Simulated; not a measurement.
Hydrogen passivation and dissociation of interface defects with a spread of activation energies: one step, computed by a small program. Command: `OMP_NUM_THREADS=1 python calculate.py 3010620 3010621 out.jsonl passivation walk`. One thread of a shared host (Intel(R) Xeon(R) Processor @ 2.30GHz), about 0.01 s of CPU time with the checks.

Active defects P react as P + H2 -> HP + H and HP -> P + H; released atomic hydrogen is removed. All defects start active. Activation energies are normally distributed, independently for the two reactions.

Question. A five-point average. a = k_f0 [H2] exp(-E_f/k_B T), b = k_d0 exp(-E_d/k_B T); the active share of one kind of site is b/(a + b) + (a/(a + b)) exp(-(a + b) t). Gauss-Hermite nodes for a unit normal variable, z = 0, +/-1.355626, +/-2.856970 with weights 0.533333, 0.222076, 0.011257; E_f + s_f z is varied at the mean E_d.

Inputs (values chosen for the exercise, close to those used for dangling bonds at Si/SiO2):

| quantity | value | unit |
|---|---|---|
| mean passivation energy E_f | 1.58 | eV |
| spread s_f | 0.036 | eV |
| prefactor k_f0 | 2e-08 | cm^3/s |
| mean dissociation energy E_d | 2.86 | eV |
| prefactor k_d0 | 1.4e+13 | 1/s |
| dissolved hydrogen [H2] | 9.4e+16 | cm^-3 |
| anneal temperature T | 740 | K |
| anneal time t | 9400 | s |

Ambient: hydrogen.

Constants: k_B = 8.617333262e-05 eV/K.

Give: Nodes; active share, five points.

Answer.

Nodes:

| z | weight | energy (eV) | rate (1/s) | active share |
|---|---|---|---|---|
| -2.856970 | 0.011257 | 1.4771 | 0.16369 | 2.8448e-06 |
| -1.355626 | 0.222076 | 1.5312 | 0.07013 | 6.6396e-06 |
| 0.000000 | 0.533333 | 1.5800 | 0.03262 | 1.4273e-05 |
| 1.355626 | 0.222076 | 1.6288 | 0.01518 | 3.0681e-05 |
| 2.856970 | 0.011257 | 1.6829 | 0.00650 | 7.1606e-05 |

active share, five points = 1.6738e-05
